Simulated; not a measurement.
What moves the results: six-band k.p model of the valence band of a wurtzite crystal. A value that a table varies takes the place of the one given here.

At k = 0: E1 = D1c + D2c + Te + Le (pure HH); E2, E3 = Le + u +/- sqrt(u^2 + 2 D3c^2), u = (D1c - D2c + Te)/2, D1c = Dcr, D2c = D3c = Dso/3. The weight of LH in state 2 is fL = (E2 - Le)^2/((E2 - Le)^2 + 2 D3c^2). Relative strengths of transitions to the conduction band: for E perpendicular to c (TE) 1/2, fL/2, (1 - fL)/2; for E along c (TM) 0, 1 - fL, fL, with one momentum element for both directions.

Strain of a c-plane layer: exx = eyy = e_par, ezz = -2 (C13/C33) e_par; Le = D1 ezz + D2 (exx + eyy), Te = D3 ezz + D4 (exx + eyy).

Conduction edge: Ec = (top of the unstrained valence band) + Eg + (a1 + D1) ezz + (a2 + D2)(exx + eyy).
Constants: kB = 8.617333262e-05 eV/K.

Inputs chosen for the exercise (near those of GaN; not measured data):
```
symbol  value   unit  meaning
Dcr     0.0171  eV    crystal-field splitting
Dso     0.0178  eV    spin-orbit splitting
Eg      3.477   eV    direct gap at Gamma from the top of the unstrained valence band
a1      -4.97   eV    gap potential along c
a2      -11.04  eV    gap potential in the plane
D1      -3.86   eV
D2      4.31    eV
D3      7.86    eV
D4      -4.13   eV
C13     101     GPa
C33     397     GPa
T       400     K     temperature
e_par   -0.013        exx = eyy of a c-plane layer
```

## Strain and the order of the valence edges

Edges from the unstrained top. Degree of polarisation (TE - TM)/(TE + TM), each state weighted by exp(E/kT) alone (equal densities of states).

Results:
```
e_par (%)  E1 (meV)  E2 (meV)  E3 (meV)     fL  lowest transition (eV)  polarisation
-2.00          33.5      21.9    -235.0  0.999                  3.6228         0.997
-1.50          25.1      13.6    -182.2  0.998                  3.5864         0.991
-1.00          16.8       5.4    -129.4  0.996                  3.5499         0.961
-0.50           8.4      -2.5     -76.9  0.987                  3.5135         0.806
0.00            0.0      -7.4     -27.5  0.777                  3.4770         0.240
0.50           -8.4      31.3     -21.6  0.026                  3.4009        -0.560
1.00          -16.8      83.4     -29.2  0.006                  3.3039        -0.906
1.50          -25.1     136.1     -37.4  0.002                  3.2064        -0.982
2.00          -33.5     188.9     -45.7  0.001                  3.1087        -0.996
```

What can be read from the table?

E1 = E2 requires Dcr + Te = 0, which here falls at e_par = 0.14 %, inside the sweep: state 1 is on top for smaller e_par and state 2 beyond. The polarisation goes from +1.00 to -1.00 and changes sign between 0.00 and 0.50 %; the lowest transition moves by -129 meV per 1 % on average.

## Crystal field against spin-orbit coupling

No strain; Dcr is varied.

Results:
```
Dcr (meV)  Dcr/Dso  E1 (meV)  E2 (meV)  E3 (meV)  E1 - E2 (meV)  E1 - E3 (meV)     fL
-47.5        -2.67     -41.6       1.3     -54.7          -42.9           13.2  0.023
-23.7        -1.33     -17.8       2.2     -31.8          -20.0           14.1  0.065
-11.9        -0.67      -6.0       3.3     -21.2           -9.3           15.2  0.136
-5.9         -0.33       0.0       4.4     -16.2           -4.3           16.2  0.212
0.0           0.00       5.9       5.9     -11.9            0.0           17.8  0.333
5.9           0.33      11.8       8.4      -8.4            3.5           20.2  0.499
11.9          0.67      17.8      11.9      -5.9            5.9           23.8  0.667
23.7          1.33      29.6      21.1      -3.3            8.5           33.0  0.863
47.5          2.67      53.4      43.2      -1.6           10.2           55.1  0.964
```

How do the results move?

At Dcr = 0 the cubic pattern returns: E1 = E2, E3 lies Dso = 17.8 meV lower and fL = 0.333 (1/3). For large positive Dcr, E1 - E2 tends to 2 Dso/3 = 11.9 meV (last row 10.2) and state 2 turns LH-like; for negative Dcr state 2 rises to the top and turns CH-like (98 % in the first row). In every row the two splittings add up to Dcr + Dso and multiply to (2/3) Dcr Dso.

## What each parameter does

Splittings at k = 0 under the strain, fL and the lowest transition. Each row changes one parameter from the base and keeps the others.

Results:
```
case              E1 - E2 (meV)  E1 - E3 (meV)      fL  lowest transition (eV)
base                      11.45         182.82  0.9976                  3.5718
D1 = -4.632 eV            11.45         182.82  0.9976                  3.5718
D4 = -4.956 eV            11.50         204.25  0.9981                  3.5503
C33 = 317.6 GPa           11.48         195.78  0.9979                  3.5506
a1 = -5.964 eV            11.45         182.82  0.9976                  3.5652
a2 = -13.248 eV           11.45         182.82  0.9976                  3.6292
C13 = 121.2 GPa           11.48         193.19  0.9979                  3.5548
D3 = 6.288 eV             11.43         172.44  0.9973                  3.5822
Dcr = 0.02052 eV          11.46         186.23  0.9977                  3.5718
```

What does this show?

The largest shifts from the base row, up to three for each result and ties (the steps differ in size, so this ranks the rows, not the parameters). E1 - E2 (meV): D4 +0.05, C33 +0.03, D3 -0.03; unchanged at the printed digits by D1, a1 and a2. E1 - E3 (meV): D4 +21.43, C33 +12.97, C13 +10.37, D3 -10.37; unchanged at the printed digits by D1, a1 and a2. fL: D4 +0.0005, C33 +0.0003, D3 -0.0003, C13 +0.0003; unchanged at the printed digits by D1, a1 and a2. lowest transition (eV): a2 +0.0574, D4 -0.0215, C33 -0.0212; unchanged at the printed digits by D1 and Dcr. D1 and D2 shift all valence edges and the conduction edge alike, so they drop out of splittings and transitions.

A small program: `OMP_NUM_THREADS=1 python calculate.py 1081528 1081529 out.jsonl`; about 0.01 s, one thread, shared Intel(R) Xeon(R) Processor @ 2.30GHz.

Time and hardware: the run behind this took under 0.01 s of wall time on one thread of Intel Xeon at 2.3 GHz. The host was shared with other jobs, which can slow a run.
